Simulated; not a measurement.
Scattering rates of a carrier in a spherical band by Fermi's golden rule: one step, computed by a small program. Command: `OMP_NUM_THREADS=1 python calculate.py 3023649 3023650 out.jsonl scatter walk`. One thread of a shared host (Intel(R) Xeon(R) Processor @ 2.30GHz), about 0.01 s of CPU time with the checks.

For isotropic or elastic processes the rate listed is the momentum relaxation rate; for polar optical scattering the out-scattering rate W and the momentum rate W (1 - (k'/k) <cos>) differ. Transfer to upper valleys is left out, so total rates above their minima (about 0.3 eV in GaAs) are too low.

Question. Ionised impurities. Kane band: hbar^2 k^2/(2 m) = E (1 + alpha E), speed v = hbar k/(m (1 + 2 alpha E)), states per spin, volume and energy g(E) = m k (1 + 2 alpha E)/(2 pi^2 hbar^2); overlap factors are set to 1. Masses are multiplied by m_0 and all formulas are in SI units. Singly charged impurities, momentum relaxation: 1/tau = N_I e^4 m (1 + 2 alpha E) Phi/(8 pi (eps_s eps_0)^2 hbar^3 k^3), with alpha = 0 for a parabolic band. Brooks-Herring: Phi = ln(1 + b) - b/(1 + b), b = 4 k^2 L_s^2.

Inputs (values chosen for the exercise, modelled on InAs):

| quantity | value | unit |
|---|---|---|
| effective mass m | 0.0221 | m_0 |
| non-parabolicity alpha | 2.1 | 1/eV |
| static permittivity eps_s | 15.1 | - |
| ionised impurity density N_I | 2.9e+15 | 1/cm^3 |
| temperature T | 200 | K |
| carrier energy E | 30 | meV |

Crystal: polar. Band: Kane. Impurity formula: Brooks-Herring. Further scattering: none.

screening length L_s = 70.42228 nm

Constants: m_0 = 9.1093837015e-31 kg; e = 1.602176634e-19 C; hbar = 1.054571817e-34 J s; eps_0 = 8.8541878128e-12 F/m.

Give: b; ionised-impurity rate.

Answer.

b = 366.9

ionised-impurity rate = 1.605e+11 1/s
